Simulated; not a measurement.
Scattering rates of a carrier in a spherical band by Fermi's golden rule: one step, computed by a small program.

For isotropic or elastic processes the rate listed is the momentum relaxation rate; for polar optical scattering the out-scattering rate W and the momentum rate W (1 - (k'/k) <cos>) differ. Transfer to upper valleys is left out, so total rates above their minima (about 0.3 eV in GaAs) are too low.

Question. All rates at E. Parabolic band: E = hbar^2 k^2/(2 m), speed v = hbar k/m, states per spin, volume and energy g(E) = m k/(2 pi^2 hbar^2). Masses are multiplied by m_0 and all formulas are in SI units. Phonon occupation N_q = 1/(exp(hbar w/(k_B T)) - 1). Acoustic deformation potential (elastic, equipartition, absorption and emission together): 1/tau = 2 pi k_B T D_A^2 g(E)/(hbar rho v_l^2). Polar optical, unscreened: W = e^2 w (1/eps_inf - 1/eps_s) m (1 + 2 alpha E') ln|(k + k')/(k - k')| / (4 pi eps_0 hbar^2 k), times N_q for absorption (E' = E + hbar w) and N_q + 1 for emission (E' = E - hbar w > 0), with alpha = 0 for a parabolic band; mean cosine of the angle <cos> = (k^2 + k'^2)/(2 k k') - 1/ln|(k + k')/(k - k')|. Momentum rate of a polar process: W (1 - (k'/k) <cos>). Piezoelectric (elastic, unscreened, momentum relaxation): 1/tau = e^2 K^2 k_B T m (1 + 2 alpha E)/(2 pi eps_s eps_0 hbar^3 k), with alpha = 0 for a parabolic band. Singly charged impurities, momentum relaxation: 1/tau = N_I e^4 m (1 + 2 alpha E) Phi/(8 pi (eps_s eps_0)^2 hbar^3 k^3), with alpha = 0 for a parabolic band. Brooks-Herring: Phi = ln(1 + b) - b/(1 + b), b = 4 k^2 L_s^2. Debye screening by free carriers of density N_I: L_s = sqrt(eps_s eps_0 k_B T/(e^2 N_I)). Rates add: 1/tau_m is the sum, and the mean free path is v tau_m.

Inputs (values chosen for the exercise, modelled on 4H-SiC):
```
quantity                               value    unit
effective mass m                       0.357     m_0
static permittivity eps_s                9.7       -
high-frequency permittivity eps_inf      6.5       -
density rho                             3210  kg/m^3
sound velocity v_l                     13600     m/s
acoustic deformation potential D_A        11      eV
optical phonon energy hbar w             120     meV
piezoelectric coupling K               0.016       -
ionised impurity density N_I         1.7e+15  1/cm^3
temperature T                             77       K
carrier energy E                          34     meV
```

Crystal: polar. Band: parabolic. Impurity formula: Brooks-Herring. Further scattering: none.

Constants: k_B = 1.380649e-23 J/K; e = 1.602176634e-19 C; hbar = 1.054571817e-34 J s; m_0 = 9.1093837015e-31 kg; k_B = 8.617333262e-05 eV/K; hbar = 6.582119569e-16 eV s; eps_0 = 8.8541878128e-12 F/m.

Give: Momentum relaxation rates; momentum relaxation time tau_m; mean free path.

Answer.

Momentum relaxation rates:
```
process             rate (1/s)  share (%)
acoustic             2.771e+11      79.70
optical absorption   5.084e+05  1.462e-04
optical emission             0          0
piezoelectric        6.360e+09      1.830
ionised impurity     6.419e+10      18.47
```

momentum relaxation time tau_m = 2877 fs

mean free path = 526.5 nm

The largest rate is acoustic (80 %), then ionised impurity (18 %).

Time and hardware: the run behind this needed 0.01 s on one thread of Intel Xeon at 2.3 GHz. The host was shared with other jobs, which can slow a run.
